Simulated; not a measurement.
Inside a calculation: Schottky barriers and band offsets from neutrality levels. Values are carried at full precision from step to step, so a last printed digit may differ when a step is redone from the rounded ones.

Pinning factor S = 1/(1 + 0.1 (eps - 1)^2); depth of the neutrality level below vacuum PhiN = chi + Eg - EN. Barrier for electrons phi_n = S (WM - PhiN) + (PhiN - chi), for holes phi_p = Eg - phi_n; effective work function PhiN + S (WM - PhiN).

Constants: e^2/(4 pi eps0) = 14.39964547 eV angstrom.

Values chosen for the exercise:
- Eg1 = 1.11 eV (gap of material 1, near Si)
- chi1 = 4.11 eV (its electron affinity)
- eps1 = 12.2 (its optical dielectric constant)
- EN1 = 0.29 eV (its neutrality level above the valence top)
- WM = 4.63 eV (work function of a metal)
- Eg2 = 5.8 eV (gap of material 2, near HfO2)
- chi2 = 2.36 eV (its electron affinity)
- eps2 = 3.84 (its optical dielectric constant)
- EN2 = 3.81 eV (its neutrality level above the valence top)
- dl = 1.6 angstrom (width of the interface dipole layer)
- ei = 1 (its dielectric constant)

## Barrier of a metal contact

Compare with the Schottky-Mott value WM - chi (S = 1) and full pinning (S = 0).

S = 0.0738
PhiN = 4.930 eV
phi_n = 0.798 eV
phi_p = 0.312 eV
phi_n for S = 1 and S = 0 (eV): 0.520  0.820

The barrier lies 7 % of the way from the pinned to the Schottky-Mott value.

## Band offsets of two materials

Offset of the conduction edges, dEc = Ec(2) - Ec(1) = (chi1 - PhiN1) - (chi2 - PhiN2) + S (PhiN1 - PhiN2), PhiN = chi + Eg - EN, S = 1/(1 + 0.1 (eps - 1)^2) of the material with the wider gap; dEv = Ev(1) - Ev(2) = Eg2 - Eg1 - dEc.

Compare with the affinity rule (S = 1) and aligned neutrality levels (S = 0).

PhiN1, PhiN2 (eV): 4.930  4.350

S = 0.5535
dEc = 1.491 eV
dEv = 3.199 eV
dEc for S = 1 and S = 0 (eV): 1.750  1.170

As a gate insulator on material 1, material 2 should offer 1 eV at each edge; it does at both (smaller barrier 1.49 eV, for electrons).

## The density of gap states that S implies

S and PhiN are those of material 1, from the metal contact. In the picture of a dipole layer, S = 1/(1 + 4 pi (e^2/4 pi eps0) D dl/ei) with D states per area and energy. The charge in the gap states is D (WM - PhiN) S electrons missing per area, and the dipole step is (1 - S)(WM - PhiN). 1 angstrom^-2 = 1e16 cm^-2.

D = 4.333e+14 1/(cm^2 eV)
electrons missing from the gap states (negative: in excess) = -9.60e+12 cm^-2
dipole step = -0.278 eV

A surface holds about 1e15 atoms per cm^2, so 1.0 % of an electron per atom makes this step.

## Checks

- Offset for S = 1 against the difference of the affinities (eV): both 1.750.

Run: a small program, `OMP_NUM_THREADS=1 python calculate.py 1850105 1850106 out.jsonl`; Intel(R) Xeon(R) Processor @ 2.30GHz, one thread, shared host; about 0.01 s of CPU time with all checks.
